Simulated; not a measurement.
Changing the wafers processed: speciation in dilute and buffered hydrofluoric acid, oxide etch rate and bath loading. Computed by a small Python program. Command: `OMP_NUM_THREADS=1 python calculate.py 3120870 3120871 out.jsonl hfetch sweep`. One thread of a shared host (Intel(R) Xeon(R) Processor @ 2.30GHz), about 0.01 s of CPU time with the checks.

Concentrations stand for activities, NH4+ and Cl- are spectators, and water ionisation is neglected. H, F and HF2 denote the ions H+, F- and HF2-. The base temperature is 298 K.

Inputs (values chosen for the exercise, of the order of those for thermal oxide at room temperature):
```
quantity                            value            unit
HF added                             0.14           mol/L
NH4F added                          0.072           mol/L
HCl added                               0           mol/L
K1 = [H][F]/[HF]                 0.000691           mol/L
K2 = [HF2]/([HF][F])                 4.55           L/mol
K3 = [H2F2]/[HF]^2                   2.71           L/mol
rate constant of neutral HF k_a        13  nm L/(min mol)
rate constant of HF2 k_b               55  nm L/(min mol)
activation energy                    0.42              eV
temperature error                     2.9               K
oxide removed per wafer               4.9              nm
wafer diameter                         20              cm
bath volume                            20               L
```

Constants: k_B = 8.617333262e-05 eV/K.

Method:
- Fluoride balance: [HF] + [F] + 2 [HF2] + 2 [H2F2] = HF added + NH4F added. Acid balance: [H] + [HF] + [HF2] + 2 [H2F2] = HF added + HCl added. For a trial [H], [HF] = [H][F]/K1, and the fluoride balance is a quadratic in [F].
- The root is refined to 1e-13 in pH = -log10 [H].
- Rate = k_a ([HF] + 2 [H2F2]) + k_b [HF2], an empirical two-term form.
- Time = oxide/rate; a temperature error changes the rate by exp((E_a/k_B)(1/298 - 1/(298 + error))) - 1.
- Loading: SiO2 + 6 HF -> 2 H + SiF6(2-) + 2 H2O. With y mol/L of oxide dissolved, 6 y of fluoride is bound and 4 y of acid is used up: the balances use fluoride - 6 y and acid - 4 y. y = wafers x area x thickness x 0.03745 mol/cm^3/volume, one face of each wafer.

One run for each value:
```
wafers processed  change of the rate (%)  pH after loading  oxide dissolved y (mmol/L)
10                           -9.5176e-03            2.9707                  2.8825e-03
30                           -2.8552e-02            2.9707                  8.6475e-03
100                          -9.5171e-02            2.9707                  2.8825e-02
300                          -2.8548e-01            2.9706                  8.6475e-02
1000                         -9.5116e-01            2.9705                  2.8825e-01
3000                         -2.8498e+00            2.9701                  8.6475e-01
10000                        -9.4554e+00            2.9688                  2.8825e+00
```

What does the table show?

Over the rows, change of the rate (%) falls from -0.00952 to -9.46 (exponent d ln y / d ln x about 1.00 throughout); pH after loading falls from 2.9707 to 2.9688; oxide dissolved y (mmol/L) rises from 0.00288 to 2.88 (exponent d ln y / d ln x about 1.0 throughout).
